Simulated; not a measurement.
Inside a calculation. Model: interstitial-substitutional diffusion of a fast metal impurity in a wafer (kick-out and dissociative mechanisms). Computed by a small Python program that keeps every step. Command: `OMP_NUM_THREADS=1 python calculate.py 3017297 3017298 out.jsonl kickout walk`. One thread of a shared host (Intel(R) Xeon(R) Processor @ 2.30GHz), about 0.3 s of CPU time with the checks. Intermediate numbers are printed to about 5 digits and carried at full precision; extremes and crossings named in words are read from the listed rows.

The metal moves as an interstitial A_i and dissolves on lattice sites either by kicking out a self-interstitial (A_i = A_s + I) or by filling a vacancy (A_i + V = A_s). With A_i at its solubility, local equilibrium and c = C_s/C_s*, self-interstitials and vacancies obey C_I/C_I* = 1/c and C_V/C_V* = c.

Inputs (values chosen for the exercise, loosely like those of gold in silicon):
```
quantity                            value      unit
prefactor of D_i C_i*             2.7e+21  1/(cm s)
energy of D_i C_i*                   2.95        eV
prefactor of D_I C_I*             1.3e+26  1/(cm s)
energy of D_I C_I*                   4.96        eV
prefactor of D_V C_V*             3.8e+22  1/(cm s)
energy of D_V C_V*                   4.15        eV
prefactor of the solubility C_s*  6.9e+22    1/cm^3
energy of C_s*                       1.79        eV
temperature T                         900         C
wafer thickness d                     300        um
time t                              35000         s
```

Constants: k_B = 8.617333262e-05 eV/K.

## Effective diffusivities

Each transport product and the solubility is prefactor x exp(-energy/(k_B T)). D_A = D_i C_i*/C_s*, D_K = D_I C_I*/C_s*, D_F = D_V C_V*/C_s*. Temperatures in kelvin are T(C) + 273.15.

solubility C_s* = 1.4097e+15 1/cm^3

D_A = 4.0666e-07 cm^2/s

D_K = 4.5392e-11 cm^2/s

D_F = 4.0043e-11 cm^2/s

D_A is 4800 times D_K + D_F: in a crystal free of sinks, and as long as D_K/c stays well below D_A, the removal of self-interstitials or the supply of vacancies limits its uptake.

## Diffusivity against concentration

In defect-free silicon dc/dt = d/dx [(D_K/c^2 + D_F) dc/dx], c = 1 at both faces. D_K = D_I C_I*/C_s* and D_F = D_V C_V*/C_s*. The two terms are equal at c* = sqrt(D_K/D_F). Take c = 1, 0.5, 0.2, 0.1, 0.03 and 0.01.

c* = 1.0647

Effective diffusivity (cm^2/s):
```
c     kick-out term       total
1.00     4.5392e-11  8.5434e-11
0.50     1.8157e-10  2.2161e-10
0.20     1.1348e-09  1.1748e-09
0.10     4.5392e-09  4.5792e-09
0.03     5.0435e-08  5.0475e-08
0.01     4.5392e-07  4.5396e-07
```

c* exceeds 1, so kick-out leads at every c reached in in-diffusion.

## Closed forms

Pure kick-out: the centre rises as c_m = (2/d) sqrt(pi D_K t) while c_m is small. Pure dissociative or sink-rich cases give erfc profiles with depth 2 sqrt(D_F t) or 2 sqrt(D_A t). The short time that the interstitial metal needs to fill the wafer is neglected.

centre value c_m, closed form = 0.14894

depth 2 sqrt(D_F t) = 23.677 um

depth 2 sqrt(D_A t) = 2386.0 um

Caution: the depth 2 sqrt(D_A t) exceeds half the wafer, so in a sink-rich wafer the profiles from the two faces overlap and a single erfc no longer holds.

## Profile at time t

Numerical solution on half the wafer: 70 cells graded towards the face (edges at (d/2)(j/70)^2.5), flux = -gradient of the potential u = -D_K/c + D_F c, start c = 1e-4, stiff integration with tolerance 1e-6; results hold three digits (further zeros are padding). Metal per area = 2 C_s* x integral of c over the half wafer.

Profile:
```
depth (um)      c  erfc with D_F alone
0.3         0.984                0.986
0.75        0.961                0.964
1.5         0.924                0.929
4.5         0.792                0.788
15          0.503                 0.37
30          0.331               0.0732
60          0.213             3.39e-04
100         0.165               < 1e-7
140         0.151               < 1e-7
```

centre value c, numerical = 0.15

metal dissolved per area = 1.12e+13 1/cm^2

c drops to 0.792 within 3 % of the half thickness and is 0.15 at the centre: a U-shaped profile, since D_K/c^2 is small at the faces and large inside. The closed form gives 0.149 at the centre.

Checks made by the program: numerical centre value without vacancies against the square-root law, at c_m = 0.03 (relative difference 3e-03).
